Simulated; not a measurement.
# Scattering rates of a carrier in a spherical band by Fermi's golden rule, step by step

A worked calculation. Computed by a small Python program that keeps every step. Command: `OMP_NUM_THREADS=1 python calculate.py 3013858 3013859 out.jsonl scatter walk`. One thread of a shared host (Intel(R) Xeon(R) Processor @ 2.30GHz), about 0.01 s of CPU time with the checks. Intermediate numbers are printed to about 6 digits and carried at full precision; extremes and crossings named in words are read from the listed rows.

For isotropic or elastic processes the rate listed is the momentum relaxation rate; for polar optical scattering the out-scattering rate W and the momentum rate W (1 - (k'/k) <cos>) differ. Transfer to upper valleys is left out, so total rates above their minima (about 0.3 eV in GaAs) are too low.

Inputs (values chosen for the exercise, modelled on CdTe):

| quantity | value | unit |
|---|---|---|
| effective mass m | 0.0993 | m_0 |
| static permittivity eps_s | 10.2 | - |
| high-frequency permittivity eps_inf | 7.1 | - |
| density rho | 5850 | kg/m^3 |
| sound velocity v_l | 3360 | m/s |
| acoustic deformation potential D_A | 5.5 | eV |
| optical phonon energy hbar w | 20.8 | meV |
| piezoelectric coupling K | 0.011 | - |
| ionised impurity density N_I | 1.2e+18 | 1/cm^3 |
| temperature T | 350 | K |
| carrier energy E | 10 | meV |
| neutral impurity density N_n | 1.2e+15 | 1/cm^3 |

Crystal: polar. Band: parabolic. Impurity formula: Brooks-Herring. Further scattering: neutral impurities.

Constants: m_0 = 9.1093837015e-31 kg; e = 1.602176634e-19 C; hbar = 1.054571817e-34 J s; k_B = 8.617333262e-05 eV/K; eps_0 = 8.8541878128e-12 F/m; k_B = 1.380649e-23 J/K; hbar = 6.582119569e-16 eV s.

## The band at energy E

Parabolic band: E = hbar^2 k^2/(2 m), speed v = hbar k/m, states per spin, volume and energy g(E) = m k/(2 pi^2 hbar^2). Masses are multiplied by m_0 and all formulas are in SI units.

wave number k = 0.161441 1/nm

speed v = 188214 m/s

g(E) = 1.06581e+19 1/(eV cm^3)

## Phonon occupation and screening length

Phonon occupation N_q = 1/(exp(hbar w/(k_B T)) - 1). Debye screening by free carriers of density N_I: L_s = sqrt(eps_s eps_0 k_B T/(e^2 N_I)).

N_q = 1.00705

screening length L_s = 3.76400 nm

Above the threshold emission is favoured over absorption by (N_q + 1)/N_q = exp(hbar w/k_B T) = 1.99, apart from the density of final states. Caution: the doping exceeds half the effective density of states of one valley, so Debye screening (where used) and free final states are rough assumptions.

## Acoustic phonons

Acoustic deformation potential (elastic, equipartition, absorption and emission together): 1/tau = 2 pi k_B T D_A^2 g(E)/(hbar rho v_l^2).

acoustic rate = 2.25183e+11 1/s

## Polar optical phonons

Polar optical, unscreened: W = e^2 w (1/eps_inf - 1/eps_s) m (1 + 2 alpha E') ln|(k + k')/(k - k')| / (4 pi eps_0 hbar^2 k), times N_q for absorption (E' = E + hbar w) and N_q + 1 for emission (E' = E - hbar w > 0), with alpha = 0 for a parabolic band; mean cosine of the angle <cos> = (k^2 + k'^2)/(2 k k') - 1/ln|(k + k')/(k - k')|. Momentum rate of a polar process: W (1 - (k'/k) <cos>).

Polar optical processes at E:

| process | W (1/s) | <cos> | momentum rate (1/s) |
|---|---|---|---|
| optical absorption | 2.04964e+13 | 0.389876 | 6.47214e+12 |
| optical emission | 0 | 0.000000 | 0 |

E lies below hbar w, so emission is forbidden. The 1/q^2 coupling favours forward scattering: for absorption <cos> = 0.39 and the momentum rate is 0.32 times W.

## Ionised impurities

Singly charged impurities, momentum relaxation: 1/tau = N_I e^4 m (1 + 2 alpha E) Phi/(8 pi (eps_s eps_0)^2 hbar^3 k^3), with alpha = 0 for a parabolic band. Brooks-Herring: Phi = ln(1 + b) - b/(1 + b), b = 4 k^2 L_s^2.

b = 1.47701

ionised-impurity rate = 2.19730e+13 1/s

Caution: k times the effective Bohr radius is below 1, so the Born approximation behind the Brooks-Herring rate is rough.

## All rates at E

Piezoelectric (elastic, unscreened, momentum relaxation): 1/tau = e^2 K^2 k_B T m (1 + 2 alpha E)/(2 pi eps_s eps_0 hbar^3 k), with alpha = 0 for a parabolic band. Neutral impurities (Erginsoy): 1/tau = 20 N_n a_B hbar/m, a_B = 4 pi eps_s eps_0 hbar^2/(m e^2). Rates add: 1/tau_m is the sum, and the mean free path is v tau_m.

Momentum relaxation rates:

| process | rate (1/s) | share (%) |
|---|---|---|
| acoustic | 2.25183e+11 | 0.780937 |
| optical absorption | 6.47214e+12 | 22.4454 |
| optical emission | 0 | 0 |
| piezoelectric | 1.26365e+10 | 0.0438233 |
| ionised impurity | 2.19730e+13 | 76.2024 |
| neutral impurity | 1.52090e+11 | 0.527450 |

momentum relaxation time tau_m = 34.6801 fs

mean free path = 6.52726 nm

The largest rate is ionised impurity (76 %), then optical absorption (22 %). Caution: hbar/tau is more than half the carrier energy, so the golden rule and a sharp energy lose their meaning. Caution: Erginsoy's formula holds for k a_B below about 0.5 and for dopants that stay neutral, which means low temperature; elsewhere it is only a rough constant rate.

## Rates against energy

The formulas are those given above.

Momentum relaxation rates (1e12/s) and the total time:

| E (meV) | acoustic | optical absorption | optical emission | piezoelectric | ionised impurity | neutral impurity | tau_m (fs) |
|---|---|---|---|---|---|---|---|
| 2.1 | 0.10319 | 7.10879 | 0.0000 | 0.0275750 | 24.5525 | 0.152090 | 31.3046 |
| 5.2 | 0.16238 | 6.83367 | 0.0000 | 0.0175236 | 25.5445 | 0.152090 | 30.5715 |
| 10.0 | 0.22518 | 6.47214 | 0.0000 | 0.0126365 | 21.9730 | 0.152090 | 34.6801 |
| 19.0 | 0.31039 | 5.93978 | 0.0000 | 0.0091674 | 16.1820 | 0.152090 | 44.2607 |
| 23.0 | 0.34151 | 5.74612 | 12.4523 | 0.0083322 | 14.3591 | 0.152090 | 30.2486 |
| 31.0 | 0.39648 | 5.41452 | 18.1325 | 0.0071770 | 11.6357 | 0.152090 | 27.9810 |
| 46.0 | 0.48296 | 4.93201 | 17.2161 | 0.0058918 | 8.4688 | 0.152090 | 31.9920 |
| 73.0 | 0.60841 | 4.32944 | 14.0051 | 0.0046770 | 5.5618 | 0.152090 | 40.5491 |
| 120.0 | 0.78006 | 3.67545 | 10.6874 | 0.0036478 | 3.3733 | 0.152090 | 53.5562 |
| 210.0 | 1.03192 | 2.98127 | 7.7801 | 0.0027575 | 1.8350 | 0.152090 | 72.5525 |

The largest rate is ionised impurity from 2.10 to 23.0, optical emission from 31.0 to 210 meV. Crossing hbar w = 20.8 meV opens emission: tau_m goes from 44.3 to 30.2 fs between the two rows around it. The impurity rate goes between the last rows as E^-1.09, against the E^(-3/2) of unscreened Rutherford scattering; the acoustic rate follows g(E) and grows by a factor 10.0 over the table. At 2.1, 5.2, 10, 19, 23, 31 meV hbar/tau exceeds E/2, so the golden rule loses its meaning there. Erginsoy's formula holds for k a_B below about 0.5 and for dopants that stay neutral, which means low temperature; elsewhere it is only a rough constant rate.

Checks made by the program: mean cosine against numerical integration over the angle (relative difference below 1e-10); Brooks-Herring rate against the angular integral of the screened Coulomb matrix element (relative difference below 1e-10).
